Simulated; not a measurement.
Electron mobility of a polar semiconductor by Rode's iterative solution of the Boltzmann equation: one step, computed by a small program.

The distribution is f(E) + e F l(E) (-df/dE) cos(theta) for a weak field F, theta counted from the force; l(E) is a mean free path. Elastic processes enter by their momentum rate, polar optical phonons by out- and in-scattering terms. One valley only: where upper valleys lie close, measured mobilities are lower. The density n is prescribed, even where a narrow-gap material would have more intrinsic carriers.

Question. Rates on one ladder of the grid. Parabolic band: E = hbar^2 k^2/(2 m), speed v = hbar k/m, states per spin, volume and energy g(E) = m k/(2 pi^2 hbar^2). Masses are multiplied by m_0 and all formulas are in SI units. Phonon occupation N_q = 1/(exp(hbar w/(k_B T)) - 1). Acoustic deformation potential (elastic, equipartition, absorption and emission together): 1/tau = 2 pi k_B T D_A^2 g(E)/(hbar rho v_l^2). Piezoelectric (elastic, unscreened, momentum relaxation): 1/tau = e^2 K^2 k_B T m (1 + 2 alpha E)/(2 pi eps_s eps_0 hbar^3 k), with alpha = 0 for a parabolic band. Singly charged impurities, momentum relaxation: 1/tau = N_I e^4 m (1 + 2 alpha E) Phi/(8 pi (eps_s eps_0)^2 hbar^3 k^3), with alpha = 0 for a parabolic band. Brooks-Herring: Phi = ln(1 + b) - b/(1 + b), b = 4 k^2 L_s^2. Polar optical, unscreened: W = e^2 w (1/eps_inf - 1/eps_s) m (1 + 2 alpha E') ln|(k + k')/(k - k')| / (4 pi eps_0 hbar^2 k), times N_q for absorption (E' = E + hbar w) and N_q + 1 for emission (E' = E - hbar w > 0), with alpha = 0 for a parabolic band; mean cosine of the angle <cos> = (k^2 + k'^2)/(2 k k') - 1/ln|(k + k')/(k - k')|. Energy grid E_j = (j + 1/2) hbar w/s, j = 0, 1, ..., up to (max(eta, 0) + 18) k_B T, so that E_j +/- hbar w are grid points; l = 0 beyond the grid; integrals are sums times the spacing. With f' = f(E'): out-scattering S_o = sum over absorption and emission of W (1 - f')/(1 - f); nu = sum of elastic rates; the in-scattering weights are c+ = W_abs <cos> (1 - f')/(1 - f) for E' = E + hbar w and c- likewise for emission.

Inputs (values chosen for the exercise, modelled on GaN): effective mass m = 0.205 m_0; static permittivity eps_s = 9.7; high-frequency permittivity eps_inf = 5.3; density rho = 6150 kg/m^3; sound velocity v_l = 7780 m/s; acoustic deformation potential D_A = 7.9 eV; optical phonon energy hbar w = 93.4 meV; piezoelectric coupling K = 0.097; temperature T = 300 K; grid points per phonon energy s = 8.

Band: parabolic. Elastic processes: acoustic, piezoelectric, impurity.

reduced Fermi level eta = -1.283906

ionised impurity density N_I = 5.90e+17 1/cm^3

screening length L_s = 5.057386 nm

Constants: k_B = 8.617333262e-05 eV/K; k_B = 1.380649e-23 J/K; e = 1.602176634e-19 C; hbar = 1.054571817e-34 J s; m_0 = 9.1093837015e-31 kg; eps_0 = 8.8541878128e-12 F/m; hbar = 6.582119569e-16 eV s.

Give: Points j = s/2, s/2 + s, ... (the first seven rungs, or as many as the grid holds), rates in 1e12/s.

Answer.

Points j = s/2, s/2 + s, ... (the first seven rungs, or as many as the grid holds), rates in 1e12/s:
```
E (meV)     v (m/s)     nu    S_o     c+     c-
52.5375   3.003e+05  6.439   3.52  1.450   0.00
145.9375  5.004e+05  2.771  76.15  1.708  30.10
239.3375  6.408e+05  2.176  92.06  1.762  49.36
332.7375  7.556e+05  2.018  93.01  1.760  55.39
426.1375  8.551e+05  1.993  91.50  1.740  57.66
```

Points one phonon energy apart are coupled only to each other, so the grid falls into s independent ladders.

The run behind this took 0.01 s of wall time on one thread of Intel Xeon at 2.3 GHz. The host was shared with other jobs, which can slow a run.
